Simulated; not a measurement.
Changing the gradient in the melt G_L: crystal pulling from the melt: segregation, interface stability, heat balance and point-defect regime. Computed by a small Python program. Command: `OMP_NUM_THREADS=1 python calculate.py 3015572 3015573 out.jsonl pull sweep`. One thread of a shared host (Intel(R) Xeon(R) Processor @ 2.30GHz), about 0.03 s of CPU time with the checks.

A dilute solute; steady pulling with a flat interface unless it is found unstable.

Inputs (values chosen for the exercise, modelled on carbon in silicon):
```
quantity                         value          unit
equilibrium coefficient k0       0.071             -
initial melt concentration C0  3.6e+16        1/cm^3
diffusivity in the melt D      0.00029        cm^2/s
kinematic viscosity nu          0.0026        cm^2/s
crystal rotation                    15           rpm
pull rate V                        1.2        mm/min
solid conductivity k_S            21.1       W/(m K)
melt conductivity k_L             57.1       W/(m K)
latent heat per volume L          4110        J/cm^3
melting point T_m                 1685             K
interface energy gamma            0.37         J/m^2
frozen fraction g                 0.33             -
critical ratio xi_c               0.13  mm^2/(min K)
```

Loss from the melt surface: none.

Constants: k_B = 1.380649e-23 J/K.

Method:
- delta = 1.61 D^(1/3) nu^(1/6) omega^(-1/2), omega = 2 pi rpm/60; k_eff = k0/[k0 + (1 - k0) exp(-V delta/D)] (Burton, Prim and Slichter); the melt at the interface is enriched by k_eff/k0.
- Axial profile: C_s = k_eff C0 (1 - g)^(k_eff - 1); bulk melt C_L = C_s/k_eff. Usable fraction: the g at which C_s has changed by 30 % from its first value (0.99 at most).
- k_S G_S = k_L G_L + L V; the largest rate for this G_S, with G_L = 0, is k_S G_S/L. Voronkov: the crystal grows vacancy-rich if V/G_S > xi_c and interstitial-rich if below; at fixed G_L the neutral rate solves V = xi_c G_S(V).
- Liquidus slope per concentration (van 't Hoff): |m| = k_B T_m^2 (1 - k0)/L. Solute gradient at the interface: G_C = (V/D) C_s (1 - k0)/k0. Constitutional supercooling sets in when |m| G_C > G_L. Critical C_s from the equality.
- Mullins-Sekerka for a thick solute layer: a ripple of wave number w grows if S(w) = -Gam w^2 - G* + |m| G_C (w* - V/D)/(w* - (1 - k0) V/D) > 0, Gam = gamma T_m/L, G* = (k_S G_S + k_L G_L)/(k_S + k_L), w* = V/(2D) + sqrt((V/(2D))^2 + w^2).
- The critical C_s is that at which the maximum of S over w is zero.

One run for each value; columns: (1) gradient in the melt G_L (K/cm); (2) V/G_S (mm^2/(min K)); (3) critical C_s (1/cm^3); (4) critical C_s, Mullins-Sekerka (1/cm^3); (5) neutral pull rate (mm/min); (6) wavelength at onset (micrometre):
```
(1)       (2)         (3)         (4)     (5)     (6)
2.0   0.27046  2.5014e+18  1.7014e+19  0.1217  1009.8
3.1   0.25345  3.8772e+18  1.9039e+19  0.1887   973.7
4.7   0.23221  5.8783e+18  2.1984e+19  0.2861   929.4
7.2   0.20533  9.0051e+18  2.6584e+19  0.4383   873.8
11.0  0.17461  1.3758e+19  3.3572e+19  0.6696   809.9
17.0  0.14124  2.1262e+19  4.4600e+19  1.0348   738.4
26.0  0.10977  3.2518e+19  6.1131e+19  1.5826   666.2
40.0  0.08152  5.0028e+19  8.6831e+19  2.4348   593.9
```

What does the table show, and why?

Over the rows, V/G_S (mm^2/(min K)) falls from 0.270 to 0.0815 (exponent d ln y / d ln x -0.15 between the first rows and -0.69 between the last); critical C_s (1/cm^3) rises from 2.50e18 to 5.00e19 (exponent d ln y / d ln x about 1.0 throughout); critical C_s, Mullins-Sekerka (1/cm^3) rises from 1.70e19 to 8.68e19 (exponent d ln y / d ln x 0.26 between the first rows and 0.81 between the last). The exponent of critical C_s stays at 1: the criterion compares with G_L.

Caution (all rows): carbon reaches its solubility in silicon, below 1e18 /cm^3, and precipitates as SiC before such limits matter. Caution (all rows): the onset wavelength exceeds the stirred boundary layer, so flow cuts off the solute field assumed in this theory.

Extremes, crossings and ranges named in words are read from the listed rows.
